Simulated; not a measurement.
Inside a calculation. Model: photoconductance decay in a wafer: bulk and surface recombination modes, and iron detection by pair splitting. Computed by a small Python program that keeps every step. Command: `OMP_NUM_THREADS=1 python calculate.py 3111064 3111065 out.jsonl pcd walk`. One thread of a shared host (Intel(R) Xeon(R) Processor @ 2.30GHz), about 0.01 s of CPU time with the checks. Intermediate numbers are printed to about 5 digits and carried at full precision; extremes and crossings named in words are read from the listed rows.

Both faces of the wafer have the same S; injection is low and all coefficients are constant. x runs from -W/2 to W/2.

Inputs (values chosen for the exercise, modelled on p-type silicon):

| quantity | value | unit |
|---|---|---|
| thickness W | 775 | micrometre |
| diffusivity D | 28.9 | cm^2/s |
| bulk lifetime tau_b without iron | 640 | microsecond |
| surface recombination velocity S | 1700 | cm/s |
| absorption coefficient alpha | 2100 | 1/cm |
| iron density [Fe] | 4.7e+11 | 1/cm^3 |
| electron cross section of Fe_i | 3.8e-15 | cm^2 |
| effective electron cross section of FeB | 2.1e-16 | cm^2 |
| thermal velocity v_th | 1.1e+07 | cm/s |
| boron density N_A | 4.7e+16 | 1/cm^3 |
| storage temperature T | 298 | K |

Constants: k_B = 8.617333262e-05 eV/K.

## Newton steps for the first mode

h = S W/(2 D). Solve f(b) = b sin b - h cos b = 0 from b = (pi/2) sqrt(h/(h + pi^2/4)), with f'(b) = (1 + h) sin b + b cos b; four steps.

h = 2.2794

Steps:

| step | b | residual f(b) |
|---|---|---|
| 0 | 1.0885 | -9.2872e-02 |
| 1 | 1.1157 | 3.6095e-04 |
| 2 | 1.1156 | 4.8490e-09 |
| 3 | 1.1156 | 0 |
| 4 | 1.1156 | 0 |

## Decay rates of the even modes

Even modes cos(a x) obey b tan b = S W/(2 D) with b = a W/2, odd modes sin(a x) obey -b cot b = S W/(2 D); each decays at the rate 1/tau_b + D a^2.

The first four even modes: b, surface rate and decay time:

| n | b_n | surface rate D a^2 (1/s) | decay time (microsecond) |
|---|---|---|---|
| 0 | 1.1156 | 2.3955e+04 | 39.189 |
| 1 | 3.6944 | 2.6269e+05 | 3.784 |
| 2 | 6.6150 | 8.4220e+05 | 1.185 |
| 3 | 9.6566 | 1.7947e+06 | 0.557 |

## Effective lifetime

tau_eff is the decay time of the first mode. The surface time is 1/(D a^2) of that mode; shortcuts for it are W/(2 S), W^2/(pi^2 D) and their sum, whose error is sum/surface time - 1.

tau_eff = 39.189 microsecond

surface time = 41.745 microsecond

W/(2 S) = 22.794 microsecond

W^2/(pi^2 D) = 21.057 microsecond

error of the sum = 5.0467 %

tau_eff/tau_b = 0.061232

tau_eff is only 0.061 of tau_b, so it understates the bulk lifetime.

## Weights of the modes

Light from one face makes n(x, 0) proportional to exp(-alpha (x + W/2)). Only even modes carry the thickness average: weight c_n = [sin b/b] int n cos(a x) dx / (int cos^2(a x) dx x mean n), with int exp(-alpha (x + W/2)) cos(a x) dx = [alpha cos b (1 - E) + a sin b (1 + E)]/(alpha^2 + a^2), E = exp(-alpha W), and int cos^2 = W/2 + sin(2 b)/(2 a).

weights c_0 to c_5: 0.53736  0.22140  0.09087  0.04588  0.02693  0.01745

## The decay curve

Mean density = sum_n c_n exp(-t/tau_n) over 60 modes; the local decay time is -1/(d ln n/dt).

Decay:

| t / (W^2/(pi^2 D)) | t (microsecond) | mean density/start | local decay time (microsecond) |
|---|---|---|---|
| 0.02 | 0.421 | 0.82529 | 4.155 |
| 0.05 | 1.053 | 0.73616 | 6.989 |
| 0.10 | 2.106 | 0.65262 | 10.612 |
| 0.20 | 4.211 | 0.55798 | 16.519 |
| 0.50 | 10.529 | 0.42447 | 30.075 |
| 1.00 | 21.057 | 0.31483 | 38.225 |
| 2.00 | 42.115 | 0.18346 | 39.182 |

The local decay time goes from 4.15 to 39.2 microsecond against tau_eff = 39.2. Early on higher modes speed the decay, so a fit must start late.

## Iron from pair splitting

Low-injection rates add: 1/tau = 1/tau_eff + v_th sigma [Fe], with sigma of FeB before and of Fe_i after the pairs are split; [Fe] = C (1/tau_after - 1/tau_before), C = 1/(v_th (sigma_i - sigma_FeB)); a 1 % change needs about [Fe] = 0.01 C/tau_eff. The value for FeB is an effective one that includes re-emission from its level.

lifetime with pairs = 37.589 microsecond

lifetime after splitting = 22.142 microsecond

factor C = 2.5323e+13 microsecond/cm^3

drop of the lifetime = 41.096 %

[Fe] for a 1 % change at this tau_eff = 6.4618e+09 1/cm^3

The other recombination paths cancel in the difference of rates, but they set how large the change is: 41 % is easy to see.

## Pairs form again

Association time tau_a = 5.7e5 (T/N_A) exp(0.66 eV/(k_B T)) s with T in K and N_A in 1/cm^3 (an empirical form); the unpaired share is exp(-t/tau_a).

tau_a = 8.7451 min

time until 5 % have paired = 26.914 s

time until 99 % have paired = 0.67121 h

Checks made by the program: Newton steps against bracketing (relative difference below 1e-10); sum of 400 weights (relative difference 2e-06).
